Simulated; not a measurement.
Inside a calculation. Model: photoconductance decay in a wafer: bulk and surface recombination modes, and iron detection by pair splitting. Computed by a small Python program that keeps every step. Command: `OMP_NUM_THREADS=1 python calculate.py 3110662 3110663 out.jsonl pcd walk`. One thread of a shared host (Intel(R) Xeon(R) Processor @ 2.30GHz), about 0.01 s of CPU time with the checks. Intermediate numbers are printed to about 5 digits and carried at full precision; extremes and crossings named in words are read from the listed rows.

Both faces of the wafer have the same S; injection is low and all coefficients are constant. x runs from -W/2 to W/2.

Inputs (values chosen for the exercise, modelled on p-type silicon):
```
quantity                                   value         unit
thickness W                                  150   micrometre
diffusivity D                               32.3       cm^2/s
bulk lifetime tau_b without iron               8  microsecond
surface recombination velocity S            4100         cm/s
absorption coefficient alpha                 370         1/cm
iron density [Fe]                        8.9e+10       1/cm^3
electron cross section of Fe_i             4e-15         cm^2
effective electron cross section of FeB  2.6e-16         cm^2
thermal velocity v_th                    1.1e+07         cm/s
boron density N_A                        1.6e+16       1/cm^3
storage temperature T                        298            K
```

Constants: k_B = 8.617333262e-05 eV/K.

## Newton steps for the first mode

h = S W/(2 D). Solve f(b) = b sin b - h cos b = 0 from b = (pi/2) sqrt(h/(h + pi^2/4)), with f'(b) = (1 + h) sin b + b cos b; four steps.

h = 0.95201

Steps:
```
step        b  residual f(b)
0     0.82883    -3.2347e-02
1     0.84501     1.7872e-04
2     0.84492     5.1904e-09
3     0.84492              0
4     0.84492              0
```

## Decay rates of the even modes

Even modes cos(a x) obey b tan b = S W/(2 D) with b = a W/2, odd modes sin(a x) obey -b cot b = S W/(2 D); each decays at the rate 1/tau_b + D a^2.

The first four even modes: b, surface rate and decay time:
```
n     b_n  surface rate D a^2 (1/s)  decay time (microsecond)
0  0.8449                4.0993e+05                    1.8694
1  3.4136                6.6911e+06                    0.1467
2  6.4302                2.3742e+07                    0.0419
3  9.5244                5.2090e+07                    0.0192
```

## Effective lifetime

tau_eff is the decay time of the first mode. The surface time is 1/(D a^2) of that mode; shortcuts for it are W/(2 S), W^2/(pi^2 D) and their sum, whose error is sum/surface time - 1.

tau_eff = 1.8694 microsecond

surface time = 2.4394 microsecond

W/(2 S) = 1.8293 microsecond

W^2/(pi^2 D) = 0.70580 microsecond

error of the sum = 3.9211 %

tau_eff/tau_b = 0.23367

tau_eff is only 0.23 of tau_b, so it understates the bulk lifetime.

## Weights of the modes

Light from one face makes n(x, 0) proportional to exp(-alpha (x + W/2)). Only even modes carry the thickness average: weight c_n = [sin b/b] int n cos(a x) dx / (int cos^2(a x) dx x mean n), with int exp(-alpha (x + W/2)) cos(a x) dx = [alpha cos b (1 - E) + a sin b (1 + E)]/(alpha^2 + a^2), E = exp(-alpha W), and int cos^2 = W/2 + sin(2 b)/(2 a).

weights c_0 to c_5: 0.91164  0.07546  0.00931  0.00217  0.00073  0.00031

## The decay curve

Mean density = sum_n c_n exp(-t/tau_n) over 60 modes; the local decay time is -1/(d ln n/dt).

Decay:
```
t / (W^2/(pi^2 D))  t (microsecond)  mean density/start  local decay time (microsecond)
0.02                         0.0141             0.98125                          0.8243
0.05                         0.0353             0.95830                          0.9588
0.10                         0.0706             0.92629                          1.1137
0.20                         0.1412             0.87449                          1.3322
0.50                         0.3529             0.76162                          1.6916
1.00                         0.7058             0.62557                          1.8481
2.00                         1.4116             0.42844                          1.8691
```

The local decay time goes from 0.824 to 1.87 microsecond against tau_eff = 1.87. Early on higher modes speed the decay, so a fit must start late.

## Iron from pair splitting

Low-injection rates add: 1/tau = 1/tau_eff + v_th sigma [Fe], with sigma of FeB before and of Fe_i after the pairs are split; [Fe] = C (1/tau_after - 1/tau_before), C = 1/(v_th (sigma_i - sigma_FeB)); a 1 % change needs about [Fe] = 0.01 C/tau_eff. The value for FeB is an effective one that includes re-emission from its level.

lifetime with pairs = 1.8685 microsecond

lifetime after splitting = 1.8558 microsecond

factor C = 2.4307e+13 microsecond/cm^3

drop of the lifetime = 0.67949 %

[Fe] for a 1 % change at this tau_eff = 1.3003e+11 1/cm^3

The other recombination paths cancel in the difference of rates, but they set how large the change is: 0.68 % is below a 1 % resolution.

## Pairs form again

Association time tau_a = 5.7e5 (T/N_A) exp(0.66 eV/(k_B T)) s with T in K and N_A in 1/cm^3 (an empirical form); the unpaired share is exp(-t/tau_a).

tau_a = 25.689 min

time until 5 % have paired = 79.060 s

time until 99 % have paired = 1.9717 h

Checks made by the program: Newton steps against bracketing (relative difference below 1e-10); sum of 400 weights (relative difference 1e-09).
